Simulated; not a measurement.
# Nanowire ballistic transistor, top-of-the-barrier model, step by step

A small program, about 0.1 s, one thread, Intel Xeon 2.30GHz (shared host): `OMP_NUM_THREADS=1 python calculate.py 2400165 2400166 out.jsonl` Printed values are rounded.

At the top of the source barrier, states moving towards the drain are filled by the source (Fermi level 0) and states moving back by the drain (Fermi level -q Vd); nothing scatters. U is the shift of the band edge there, set by the capacitances CG, CD and CS (the total) and by the charge. Parabolic one-dimensional subbands; the source is grounded.

Parameters, values chosen for the exercise; mass and valleys close to those of InGaAs: temperature T = 300 K; effective mass m = 0.0462 m0; valley degeneracy gv = 1; relative permittivity of the gate insulator eox = 16; insulator thickness tox = 3.1 nm; wire diameter d = 6 nm; offset of a second subband (0: none) dE = 0.1 eV; gate control CG/CS aG = 0.82; drain control CD/CS aD = 0.041; band edge at the barrier top above the source Fermi level at zero bias E0 = 0.33 eV; gate voltage Vg = 0.4 V; drain voltage Vd = 0.05 V.

Constants: q = 1.602176634e-19 C, kB = 1.380649e-23 J/K, hbar = 1.054571817e-34 J s, h = 6.62607015e-34 J s, m0 = 9.1093837015e-31 kg, Vt = kB T/q, eps0 = 8.8541878128e-14 F/cm where lengths are in cm. Results are converted to the units shown.

## Density of states, capacitances and charge at zero bias

N0 = gv sqrt(2 m kB T/pi)/hbar, CG = 2 pi eps0 eox/ln(1 + 2 tox/d), CS = CG/aG, n0 = n at U = 0 and Vd = 0. eta1 = -(E0 + U)/Vt, eta2 = eta1 - Vd/Vt, n = (N0/2)[F_(-1/2)(eta1) + F_(-1/2)(eta2)], F_(-1/2)(x) = (1/sqrt(pi)) int_0^infinity u^(-1/2)/(1 + exp(u - x)) du. Each F is summed over the two subbands, F(eta) + F(eta - dE/Vt), which share the mass. UL = -(aG Vg + aD Vd).

N0 = 9.98922e5 cm^-1
CG = 12.5426 pF/cm
CS = 15.2959 pF/cm
n0 = 2.91579 cm^-1
UL = -0.330050 eV

## Iteration 1: self-consistent potential at the barrier top

U at the start (U = UL) = -0.330050 eV

eta1 = -(E0 + U)/Vt, eta2 = eta1 - Vd/Vt, n = (N0/2)[F_(-1/2)(eta1) + F_(-1/2)(eta2)], F_(-1/2)(x) = (1/sqrt(pi)) int_0^infinity u^(-1/2)/(1 + exp(u - x)) du. Each F is summed over the two subbands, F(eta) + F(eta - dE/Vt), which share the mass. U(out) = UL + q (n - n0)/CS. U(new) = U(out).

eta1 = 0.00193409
eta2 = -1.93215
n = 3.80014e5 cm^-1
U(out) = -0.326070 eV
U after iteration 1 = -0.326070 eV

## Iteration 2: self-consistent potential at the barrier top

As before.

eta1 = -0.152037
eta2 = -2.08612
n = 3.41186e5 cm^-1
U(out) = -0.326476 eV
U after iteration 2 = -0.326476 eV

## Course of the iteration: self-consistent potential at the barrier top

Stop when U changes by less than 1e-9 eV, or after 90 iterations.

Course of the iteration:
```
iteration	U (eV)	|change| (eV)
1	-0.326070	3.98e-3
2	-0.326476	4.07e-4
3	-0.326436	4.02e-5
4	-0.326440	3.99e-6
5	-0.326440	3.95e-7
6	-0.326440	3.92e-8
7	-0.326440	3.88e-9
8	-0.326440	3.85e-10
```

Converged in 8 iterations. At the end each change is about 0.099 times the one before, with alternating sign: linear convergence.

## Current, mean velocity and share of the gate voltage

converged U = -0.326440 eV

N0 = gv sqrt(2 m kB T/pi)/hbar, CG = 2 pi eps0 eox/ln(1 + 2 tox/d), CS = CG/aG, n0 = n at U = 0 and Vd = 0. eta1 = -(E0 + U)/Vt, eta2 = eta1 - Vd/Vt, n = (N0/2)[F_(-1/2)(eta1) + F_(-1/2)(eta2)], F_(-1/2)(x) = (1/sqrt(pi)) int_0^infinity u^(-1/2)/(1 + exp(u - x)) du. Each F is summed over the two subbands, F(eta) + F(eta - dE/Vt), which share the mass. I = gv (2 q^2/h) Vt [ln(1 + exp eta1) - ln(1 + exp eta2)], summed over both subbands. Mean velocity I/(q n). CQ = (q/Vt) dn/d(eta1); the band edge follows the gate as -dU/dVg = aG/(1 + CQ/CS).

eta1 = -0.137719
n = 3.44677e5 cm^-1
I = 1.04847 uA
mean velocity = 1.89859e7 cm/s
CQ = 1.51639 pF/cm
-dU/dVg = 0.746040 eV/V

The carriers from the source are near degeneracy (eta1 = -0.138), and the mean velocity is 0.758 times vT = sqrt(2 kB T/(pi m)) = 2.50e7 cm/s. The drain fills a good part of the returning states, which lowers the mean.
